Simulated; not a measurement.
# From one set of inputs to another, one input at a time

Model: X-ray photoelectron analysis of a thin oxide on a semiconductor: attenuation lengths, thickness, angle series and band offsets. Computed by a small Python program. Command: `OMP_NUM_THREADS=1 python calculate.py 3113290 3113291 out.jsonl xps ladder`. One thread of a shared host (Intel(R) Xeon(R) Processor @ 2.30GHz), about 0.01 s of CPU time with the checks.

The same element is seen in the oxide and in the substrate, at nearly the same kinetic energy; films are flat and uniform, and the work function is ignored.

The inputs printed are set A. Set A is modelled on SiO2 on silicon; the values taken over come from a set modelled on SiO2 on 4H-SiC. Inputs not listed in the table keep their values of set A, so the rows need not describe a real material.

Inputs (values chosen for the exercise, modelled on SiO2 on silicon):
```
quantity                                           value     unit
photon energy                                     1486.6       eV
binding energy of the core level                    99.4       eV
oxide density                                       2.21   g/cm^3
oxide formula mass                                 60.08    g/mol
valence electrons per oxide formula                   16        -
oxide gap                                           8.82       eV
substrate density                                   2.33   g/cm^3
substrate formula mass                             28.09    g/mol
valence electrons per substrate formula                4        -
substrate gap                                       1.12       eV
oxide thickness d                                      1       nm
emission angle from the normal                        55  degrees
attenuation length over inelastic mean free path    0.94        -
carbon overlayer                                    0.92       nm
counts in the two peaks together                   20000        -
valence band offset used to make the data           4.64       eV
core level less valence band top, substrate        98.78       eV
core level less valence band top, thick oxide      98.42       eV
field in the oxide                                  0.97    MV/cm
```

Method:
- TPP-2M: lambda = E/(E_p^2 [b ln(c E) - C/E + D/E^2]) in angstrom, E_p = 28.8 sqrt(N_v rho/M), b = -0.10 + 0.944/sqrt(E_p^2 + E_g^2) + 0.069 rho^0.1, c = 0.191/sqrt(rho), U = N_v rho/M, C = 1.97 - 0.91 U, D = 53.4 - 20.8 U, with E = photon energy less binding energy in eV.
- Attenuation length L = factor x lambda.
- R_0 = (rho_o/M_o) L_o/((rho_s/M_s) L_s); peak ratio R = I_ox/I_sub = R_0 [exp(d/(L_o cos theta)) - 1]; hence d = L_o cos theta ln(1 + R/R_0). A carbon layer weakens both peaks alike, by exp(-d_C/(L_o cos theta)) if its L is taken equal to L_o. This R_0 leaves out intrinsic losses from the substrate peak, so calibrated values can be larger.
- With x = d/(L_o cos theta): d ln d/d ln R = (1 - exp(-x))/x = -d ln d/d ln R_0; counting error of R = 1/sqrt(N f (1 - f)), f the oxide share, which times the sensitivity gives that of d; an angle error adds tan(theta) d theta; d is proportional to L_o at fixed R_0. Assumed errors: 5 % in R_0, 1 degree, 5 % in L_o.
- Valence band offset = (E_core - E_v)(substrate) - (E_core - E_v)(oxide) + (core level separation at the interface, oxide less substrate). The separation is made here from the given offset; a uniform field F that raises the binding energy towards the surface shifts the oxide peak by e F <z>, <z> = d/(1 - exp(-x)) - d/x, x = d/(L_o cos theta), being the mean distance from the interface. Conduction band offset = oxide gap - substrate gap - valence band offset.

Each row keeps all changes above it:
```
input moved                                         from      to  ratio R  apparent valence band offset (eV)  counting error of d (%)
set A                                                  -       -   0.3416                              4.692                    1.289
counts in the two peaks together                   20000  400000   0.3416                              4.692                    0.288
field in the oxide (MV/cm)                          0.97    0.57   0.3416                              4.671                    0.288
oxide thickness d (nm)                                 1    0.93   0.3120                              4.668                    0.300
photon energy (eV)                                1486.6  1253.6   0.3748                              4.669                    0.277
attenuation length over inelastic mean free path    0.94    0.92   0.3852                              4.669                    0.274
emission angle from the normal (degrees)              55       0   0.1960                              4.668                    0.369
oxide density (g/cm^3)                              2.21    2.19   0.1941                              4.668                    0.370
```

Which inputs carry the difference?

Ratio R goes from 0.342 to 0.194, a factor 0.568 in all. The largest single move comes from emission angle from the normal (a factor 0.509), and photon energy works against it (a factor 1.20). Apparent valence band offset goes from 4.69 to 4.67, a factor 0.9948 in all. The largest single move comes from field in the oxide (a factor 0.9954). Counting error of d goes from 1.29 to 0.370, a factor 0.287 in all. The largest single move comes from counts in the two peaks together (a factor 0.224), and emission angle from the normal works against it (a factor 1.34). The single moves hold for this order of the switches; the total does not depend on the order.

Extremes, crossings and ranges named in words are read from the listed rows.
